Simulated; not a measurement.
Worked calculation: current of a Schottky diode by thermionic-emission-diffusion theory, and its read-back from I-V-T and C-V data. Computed by a small Python program that keeps every step. Command: `OMP_NUM_THREADS=1 python calculate.py 3001728 3001729 out.jsonl schottky walk`. One thread of a shared host (Intel(R) Xeon(R) Processor @ 2.30GHz), about 0.01 s of CPU time with the checks. Intermediate numbers are printed to about 6 digits and carried at full precision; extremes and crossings named in words are read from the listed rows.

Full ionisation, no tunnelling, no recombination current. V is the voltage across the junction itself, forward positive.

Inputs (values chosen for the exercise, modelled on n-type GaAs): Richardson constant A* = 8.08 A/(cm^2 K^2); effective density of states at 300 K, N_c = 4.8e+17 1/cm^3; permittivity eps = 12.9; mobility mu = 4700 cm^2/(V s); barrier without image force phi_0 = 0.957 eV; doping N = 3.9e+16 1/cm^3; series resistance R_s = 15 milliohm cm^2; junction voltage V = 0.3 V; temperature T = 350 K.

Barrier: uniform.

Constants: k_B = 8.617333262e-05 eV/K; e = 1.602176634e-19 C; eps_0 = 8.8541878128e-12 F/m.

## Barrier at the given bias

N_c(T) = N_c (T/300 K)^(3/2); V_bi = phi_0 - (k_B T/e) ln(N_c(T)/N); surface field F = sqrt(2 e N (V_bi - V - k_B T/e)/(eps eps_0)); image lowering d_phi = sqrt(e F/(4 pi eps eps_0)); effective barrier phi = phi_0 - d_phi.

built-in voltage V_bi = 0.874316 V

surface field F = 77.1604 kV/cm

image lowering = 29.3480 meV

effective barrier phi = 0.927652 eV

## Current

Collection velocity v_R = A* T^2/(e N_c(T)); diffusion velocity v_D = mu F; J = e N_c(T) v_R/(1 + v_R/v_D) exp(-phi/k_B T) [exp(e V/k_B T) - 1]. Terminal voltage V + J R_s.

v_R = 1.02135e+07 cm/s

v_D = 3.62654e+08 cm/s

current density J = 8.82416e-04 A/cm^2

terminal voltage = 0.300013 V

v_D/v_R = 35.5: emission over the barrier limits the current.

## Read-back from the I-V curve

Ideality n = (e/k_B T)/(d ln J/dV) by a central difference of +/- 1 mV; J_0 = J exp(-e V/(n k_B T)); apparent barrier phi_IV = k_B T ln(A* T^2/J_0); a C-V plot gives phi_CV = phi_0, the mean without lowering.

ideality factor n = 1.01440

extrapolated J_0 = 4.86610e-08 A/cm^2

apparent barrier phi_IV = 0.924233 eV

phi_CV - phi_IV = 32.7672 meV

n exceeds 1 because forward bias lowers the field, which weakens the image lowering.

## Temperature series and Richardson plot

A least-squares line of ln(J_0/T^2) against 1/(k_B T) gives a barrier (minus the slope) and a Richardson constant (exp of the intercept).

At the same junction voltage:
```
T (K)  1/k_B T (1/eV)        n  J_0 (A/cm^2)  phi_IV (eV)  ln(J_0/T^2)
200           58.0226  1.01287   1.74386e-18     0.923372     -51.4871
250           46.4181  1.01332   1.21252e-13     0.923632     -40.7838
300           38.6817  1.01384   2.19042e-10     0.923917     -33.6493
350           33.1558  1.01440   4.86610e-08     0.924233     -28.5543
400           29.0113  1.01497   2.89848e-06     0.924593     -24.7343
450           25.7878  1.01548   7.14575e-05     0.925022     -21.7649
```

barrier from the Richardson plot = 0.922086 eV

Richardson constant from the plot = 7.51246 A/(cm^2 K^2)

From 200 to 450 K n goes from 1.013 to 1.015 and phi_IV from 0.923 to 0.925 eV. The plot returns 0.922 eV against phi_0 = 0.957 and a constant 0.930 times the true A*.

## Forward curve with series resistance

Terminal voltage V + J R_s; apparent ideality from neighbouring rows, (e/k_B T) dV_terminal/d ln J.

Forward curve; the last column belongs to the interval up to the next row:
```
V (V)   J (A/cm^2)  terminal voltage (V)   apparent n
0.203  3.69033e-05                0.2030  1.01302e+00
0.283  5.06189e-04                0.2830  1.01613e+00
0.362  6.68532e-03                0.3621  1.03276e+00
0.441  8.78128e-02                0.4423  1.22479e+00
0.520  1.14478e+00                0.5372  3.67247e+00
0.599  1.47551e+01                0.8203  3.47020e+01
0.678  1.86497e+02                3.4755  4.14006e+02
0.757  2.25673e+03               34.6080            -
```

The resistance takes over where J R_s exceeds k_B T/e, at J = 2.01 A/cm^2; the apparent ideality climbs from 1.01 to 414, so barrier and n must be read below that current. Rows where the resistance drops more than 1 V are formal, since self-heating is left out.

Checks made by the program: v_D = mu F against the drift-diffusion integral over the parabolic barrier, a ratio 2 y Dawson(y) with y^2 = (V_bi - V)/(k_B T/e) - 1 (relative difference 3e-02).
